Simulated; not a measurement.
Changing the grain radius R: competing polymorphs of an oxide film: bulk, surface, grain-boundary, dopant and field terms. Computed by a small Python program. Command: `OMP_NUM_THREADS=1 python calculate.py 3012052 3012053 out.jsonl polymorph sweep`. One thread of a shared host (Intel(R) Xeon(R) Processor @ 2.30GHz), about 0.01 s of CPU time with the checks.

Phases: monoclinic m (reference), polar orthorhombic o, tetragonal t. Free energies per formula unit (f.u.); 1 J/m^2 x angstrom^3/nm = 6.241509 meV.

Inputs (values chosen for the exercise, of the order of those of hafnia and zirconia):

| quantity | value | unit |
|---|---|---|
| energy of the polar phase o over m | 53.1 | meV/f.u. |
| energy of the tetragonal phase t over m | 159 | meV/f.u. |
| entropy of o over m | 0.0031 | meV/(f.u. K) |
| entropy of t over m | 0.055 | meV/(f.u. K) |
| surface energy of m | 3.29 | J/m^2 |
| surface energy of o | 2.65 | J/m^2 |
| surface energy of t | 2.41 | J/m^2 |
| volume per formula unit Omega | 33.2 | angstrom^3 |
| film thickness h | 21 | nm |
| temperature T | 500 | K |
| dopant content x | 5.3 | % |
| shift of o per % of dopant | -4.8 | meV/f.u. |
| shift of t per % of dopant | -16 | meV/f.u. |
| width sigma of ln R | 0.43 | - |
| interlayer thickness (SiO2) | 0.82 | nm |

Geometry: free particles.

permittivities of m, o, t: 22  25  34

Method:
- Bulk term b = H - T S + (shift) x, zero for m. The undoped bulk turns from m to t at T = H_t/S_t.
- Area per volume: A = 3/R for a sphere; G = b + gamma Omega A.
- With G = b + gamma Omega A (b the bulk free energy per formula unit, A the area per volume), two phases i, j cross at A_ij = (b_j - b_i)/(Omega (gamma_i - gamma_j)); o has a window only if A_mo < A_ot.
- Grain radii are log-normal by volume with median R and width sigma; the share with A above A* is that with radius below R*, R* = 3/A* (all if A* <= 0), share = (1/2) erfc[-ln(R*/R)/(sqrt 2 sigma)]. Effective permittivity of a layer of thickness h built of such grains, taken in parallel: sum of share x eps; EOT = interlayer + 3.9 h/eps.

One run for each value:

| grain radius R (nm) | G(o) - G(m) (meV/f.u.) | G(t) - G(o) (meV/f.u.) | share of o | effective permittivity |
|---|---|---|---|---|
| 2.5 | -133.0 | -39.09 | 6.652e-03 | 33.94 |
| 3.7 | -81.4 | -19.73 | 5.852e-02 | 33.47 |
| 5.5 | -46.2 | -6.54 | 2.518e-01 | 31.63 |
| 8.2 | -22.4 | 2.40 | 5.384e-01 | 28.26 |
| 12.0 | -7.0 | 8.16 | 5.904e-01 | 25.22 |
| 18.0 | 4.0 | 12.30 | 3.321e-01 | 23.20 |
| 27.0 | 11.4 | 15.06 | 9.059e-02 | 22.29 |
| 40.0 | 16.2 | 16.86 | 1.237e-02 | 22.04 |
| 60.0 | 19.5 | 18.10 | 7.174e-04 | 22.00 |

Over the rows, G(o) - G(m) (meV/f.u.) rises from -133 to 19.5; G(t) - G(o) (meV/f.u.) rises from -39.1 to 18.1; share of o goes from 0.00665 through a maximum among these rows, 0.590 at 12.0, to 7.17e-4.

Caution (all rows): this is an equilibrium ranking; real films often keep the phase that nucleates first on cooling from t.

Extremes, crossings and ranges named in words are read from the listed rows.
